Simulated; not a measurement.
Low-temperature mobility of a two-dimensional electron gas with static screening: one step, computed by a small program.

One subband is filled, the gas is degenerate and scatters at the Fermi circle; one permittivity serves on both sides of the interface. All formulas are in SI units, masses times m_0. Piezoelectric and polar phonons are left out, and n_s is taken as set by a gate, independent of N_i.

Task: Interface roughness. Form factors with u = q/b: screening G(q) = [1 + 9u/8 + 3u^2/8]/(1 + u)^3, remote charge P(q) = exp(-q d)/(1 + u)^3. Dielectric function eps(q) = 1 + q_TF G(q)/q, with q = 2 k_F sin(theta/2). Roughness: <|U|^2> = (e F)^2 S(q), S = pi Delta^2 Lambda^2 exp(-q^2 Lambda^2/4). 1/tau_t = (m/(pi hbar^3)) int_0^pi (1 - cos theta) <|U|^2>/eps(q)^2 dtheta; the quantum rate 1/tau_q drops the factor (1 - cos theta); 200 Gauss-Legendre points in s with theta = pi s^2, s from 0 to 1; mu = e tau_t/m.

Inputs (values chosen for the exercise, modelled on a ZnO heterojunction):

| quantity | value | unit |
|---|---|---|
| in-plane mass m | 0.292 | m_0 |
| permittivity eps | 8.4 | - |
| roughness height Delta | 0.4 | nm |
| correlation length Lambda | 2.4 | nm |
| remote charge density N_i | 1.4e+11 | 1/cm^2 |
| distance d of the charges from the interface | 39 | nm |

Wave function: Fang-Howard. Roughness spectrum: Gaussian.

k_F = 0.7644189 1/nm

b = 1.499574 1/nm

q_TF = 1.313810 1/nm

effective field F = 1.006003 MV/cm

Constants: m_0 = 9.1093837015e-31 kg; hbar = 1.054571817e-34 J s; e = 1.602176634e-19 C; eps_0 = 8.8541878128e-12 F/m.

Give: tau_t, roughness; tau_q, roughness; roughness mobility; tau_t/tau_q, roughness.

Result:

tau_t, roughness = 0.11825 ps

tau_q, roughness = 0.094118 ps

roughness mobility = 712.28 cm^2/(V s)

tau_t/tau_q, roughness = 1.2564

k_F Lambda = 1.83.

Cost: the run behind this took 0.01 s of wall time on one thread of Intel Xeon at 2.3 GHz. The host was shared with other jobs.
